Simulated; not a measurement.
# Charge stability of a double quantum dot, constant-interaction model with a charge sensor: effects of single changes

Capacitance matrix C = [[C1, -Cm], [-Cm, C2]], C1 = G1 + X1 + Cm + L1, C2 = G2 + X2 + Cm + L2. Gate charges n1 = (G1 V1 + X1 V2)/q, n2 = (X2 V1 + G2 V2)/q. The state (N1, N2) has U = (1/2) d^T E d with d = (N1 - n1, N2 - n2) and E = q^2 C^(-1). Leads at 0 V; no tunnel coupling, spin or level spacing. The sensor reads s1 <N1> + s2 <N2>.

Values chosen for this exercise: gate 1 to dot 1 G1 = 9.1 aF; gate 2 to dot 2 G2 = 15 aF; gate 2 to dot 1 X1 = 1.5 aF; gate 1 to dot 2 X2 = 2 aF; between the dots Cm = 28 aF; dot 1 to leads and ground L1 = 34 aF; dot 2 to leads and ground L2 = 56 aF; sensor weight of dot 1 s1 = 0.78; sensor weight of dot 2 s2 = 0.44; temperature T = 1.2 K; voltage of gate 2 V2 = 1.2 mV.

Constants: q = 1.602176634e-19 C, kB = 1.380649e-23 J/K, Vt = kB T/q. Results are converted to the units shown.

Each table varies one quantity; the others keep the values above.

## A scan of gate 1

Thermal means over all states within two electrons of the gate charges.

A scan of gate 1:

| V1 (mV) | <N1> | <N2> | sensor | N1 of the ground state | N2 of the ground state |
|---|---|---|---|---|---|
| 6.9 | 0.2540 | 0.05610 | 0.2228 | 0 | 0 |
| 10.2 | 0.9645 | 0.01362 | 0.7583 | 1 | 0 |
| 13.5 | 0.9990 | 0.00610 | 0.7819 | 1 | 0 |
| 16.8 | 1.0000 | 0.03612 | 0.7959 | 1 | 0 |
| 20.1 | 1.0022 | 0.20769 | 0.8731 | 1 | 0 |
| 23.4 | 1.1015 | 0.58305 | 1.1157 | 1 | 1 |
| 26.7 | 1.7301 | 0.26288 | 1.4652 | 2 | 0 |
| 30 | 1.9813 | 0.12435 | 1.6001 | 2 | 0 |
| 33.3 | 1.9993 | 0.45952 | 1.7617 | 2 | 0 |
| 36.6 | 2.0003 | 0.85608 | 1.9369 | 2 | 1 |
| 39.9 | 2.0068 | 0.97036 | 1.9923 | 2 | 1 |
| 43.2 | 2.1324 | 0.90185 | 2.0601 | 2 | 1 |
| 46.5 | 2.8716 | 0.76700 | 2.5774 | 3 | 1 |

Read the table: what changes, and by how much?

The ground state changes 5 time(s) between the rows listed: (0,0) to (1,0); (1,0) to (1,1); (1,1) to (2,0); (2,0) to (2,1); (2,1) to (3,1). Adding to dot 1 moves the sensor by s1 = 0.78, adding to dot 2 by s2 = 0.44, and a shift from dot 2 to dot 1 by 0.340. Far from triple points dot 1 gains an electron about every q/(G1 + X2 Cm/C2) = 16.6 mV.

## Across the interdot transition

The gate charges are n1 = 0.5000 + x, n2 = 0.5000 - x, a line through the middle of the (1,0)-(0,1) boundary. The detuning is U(0,1) - U(1,0); thermal means over all states within two electrons.

Across the interdot transition:

| x | detuning (meV) | <N1> | <N2> | sensor |
|---|---|---|---|---|
| -0.22 | -0.6330 | 0.002991 | 0.9943 | 0.4398 |
| -0.16 | -0.4604 | 0.01367 | 0.9820 | 0.4427 |
| -0.11 | -0.3165 | 0.04918 | 0.9452 | 0.4543 |
| -0.054 | -0.1554 | 0.1884 | 0.8066 | 0.5019 |
| 0 | 0.0000 | 0.5000 | 0.5000 | 0.6100 |
| 0.054 | 0.1554 | 0.8116 | 0.1934 | 0.7181 |
| 0.11 | 0.3165 | 0.9508 | 0.05478 | 0.7657 |
| 0.16 | 0.4604 | 0.9863 | 0.01801 | 0.7773 |
| 0.22 | 0.6330 | 0.9970 | 0.005723 | 0.7802 |

What does the table show?

<N1> rises from 0.00299 to 0.997 while <N2> falls from 0.994 to 0.00572; their sum stays within 0.0056 of 1. The detuning moves by EC1 + EC2 - 2 ECm = 2.88 meV for each unit of x. The step is broader than a Fermi function of width kB T = 0.103 meV, since (0,0) and (1,1) lie only ECm/2 = 3.3 kB T above the two states at x = 0 and are populated too.

## From two dots to one

The states (0,0), (1,0), (0,1) meet where E n = (EC1/2, EC2/2), and (1,1), (1,0), (0,1) where E n = (EC1/2 + ECm, EC2/2 + ECm); the gate voltages follow from n.

From two dots to one:

| Cm (aF) | EC1 (meV) | ECm (meV) | ECm/EC1 | separation of the triple points in n1 + n2 |
|---|---|---|---|---|
| 0.66 | 3.540 | 0.03172 | 0.008960 | 0.02328 |
| 1.4 | 3.485 | 0.06558 | 0.01882 | 0.04813 |
| 3.1 | 3.368 | 0.1372 | 0.04074 | 0.1007 |
| 6.7 | 3.158 | 0.2655 | 0.08407 | 0.1949 |
| 15 | 2.809 | 0.4788 | 0.1705 | 0.3514 |
| 32 | 2.397 | 0.7304 | 0.3048 | 0.5361 |
| 69 | 2.001 | 0.9723 | 0.4859 | 0.7137 |
| 150 | 1.710 | 1.150 | 0.6726 | 0.8442 |
| 320 | 1.540 | 1.254 | 0.8142 | 0.9204 |
| 700 | 1.447 | 1.311 | 0.9056 | 0.9620 |

ECm/EC1 rises from 0.00896 to 0.906 (it equals Cm/C2), and the separation rises from 0.0233 to 0.962. Zero means a square lattice of independent dots; 1 means parallel lines one electron apart, as for a single large dot. EC1 falls from 3.54 to 1.45 meV.

Numbers from a small program (`OMP_NUM_THREADS=1 python calculate.py 2470001 2470002 out.jsonl`; about 0.01 s on one thread of a shared Intel Xeon 2.30GHz).
